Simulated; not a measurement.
# Image-sensor pixel with a pinned photodiode, signal and noise: effects of single changes

A buried n layer between a heavily doped p+ surface layer and a p layer is emptied into a floating diffusion, read through a source follower with correlated double sampling (reset noise cancelled). One-dimensional abrupt junctions; no blooming, lag or crosstalk.

Parameters, values chosen for the exercise; material values close to those of silicon: temperature T = 313 K; band gap Eg = 1.14 eV; relative permittivity of the semiconductor eps_r = 11.5; conduction-band density of states at T Nc = 2.93e19 cm^-3; valence-band density of states at T Nv = 2.83e19 cm^-3; photodiode area A = 1.2 um^2; doping of the buried n layer Nn = 4.7e16 cm^-3; thickness of that layer a = 420 nm; doping of the p layer below Np = 1.8e16 cm^-3; built-in voltage Vb = 0.8 V; floating-diffusion capacitance Cf = 0.76 fF; usable swing of the floating diffusion dV = 0.7 V; source-follower gain As = 0.93; read noise at the output vn = 260 uV; absorption coefficient (light near 650 nm) al = 0.293 1/um; optical loss before the silicon Rf = 0.2; dead layer x1 = 0.14 um; depth of collection x2 = 3 um; generation lifetime tg = 0.035 s; depleted depth Wd = 0.5 um; diffusion dark flux per ni^2 Jd = 1.1e7 x 1e-20 cm^4/s; gain non-uniformity pr = 1 %; exposure ti = 5 ms; photons on the photodiode per exposure Ph = 890.

Constants: q = 1.602176634e-19 C, kB = 1.380649e-23 J/K, Vt = kB T/q, eps0 = 8.8541878128e-14 F/cm where lengths are in cm. Results are converted to the units shown.

Each table varies one quantity; the others keep the values above.

## Effect of the absorption coefficient

With k = 1 + Nn/Np, the two depletion regions meet at depth x = a sqrt(k)/(1 + sqrt(k)) from the p+ side; pinning voltage Vp = q Nn x^2/(2 eps0 eps_r) - Vb. Electrons in the diode at zero bias: Nn A [a - x0 (1 + 1/sqrt(k))], x0 = sqrt(2 eps0 eps_r Vb/(q Nn)). Floating-diffusion limit Cf dV/q; full well FW is the smaller of the two; conversion gain CG = q As/Cf; read noise in electrons vn/CG. QE = (1 - Rf)[exp(-al x1) - exp(-al x2)]. ni = sqrt(Nc Nv) exp(-Eg/(2 Vt)), Eg in volts; dark rates ni Wd A/tg (generation) and Jd ni^2 A (diffusion). Signal S = QE Ph; variance = S + dark rate x ti + (vn/CG)^2 + (pr S)^2; SNR = 20 log10(S/noise); dynamic range 20 log10(FW/noise at S = 0).

The same in every row: Vp (V) = 2.000; FW (electrons) = 3320; read noise (electrons) = 1.326; dark rate (electrons/s) = 0.8102; dynamic range (dB) = 67.96.

Effect of the absorption coefficient:
```
al (1/um)	QE	SNR (dB)
0.01	0.02252	12.65
0.027	0.05923	17.05
0.074	0.1510	21.17
0.2	0.3389	24.64
0.55	0.5871	26.95
1.5	0.6396	27.30
4.1	0.4506	25.84
11	0.1715	21.72
30	0.01200	9.617
```

What does the table show?

As al goes from 0.01 to 30 1/um, the SNR goes from 12.6 through a maximum of 27.3 (at al = 1.5 1/um among the rows listed) to 9.62 dB and the dynamic range stays at 68.0 dB. QE goes from 0.0225 through a maximum of 0.640 (at al = 1.5 1/um among the rows listed) to 0.0120: weakly absorbed light passes through, strongly absorbed light dies in the dead layer. In every row Vp passes 2 V, too high to empty the diode fully into a floating diffusion at usual supplies.

## Effect of the thickness of that layer

Same model as above.

The same in every row: FW (electrons) = 3320; read noise (electrons) = 1.326; QE = 0.4357; dark rate (electrons/s) = 0.8102; SNR (dB) = 25.70; dynamic range (dB) = 67.96.

Effect of the thickness of that layer:
```
a (nm)	Vp (V)
320	0.8255
350	1.145
400	1.740
450	2.415
500	3.169
560	4.178
630	5.500
```

As a goes from 320 to 630 nm, the SNR stays at 25.7 dB and the dynamic range stays at 68.0 dB. Vp rises from 0.826 to 5.50 V and FW stays at 3320 electrons. For a = 450, 500, 560, 630 Vp passes 2 V, too high to empty the diode fully into a floating diffusion at usual supplies.

Numbers from a small program (`OMP_NUM_THREADS=1 python calculate.py 2630051 2630052 out.jsonl`; about 0.01 s on one thread of a shared Intel Xeon 2.30GHz).
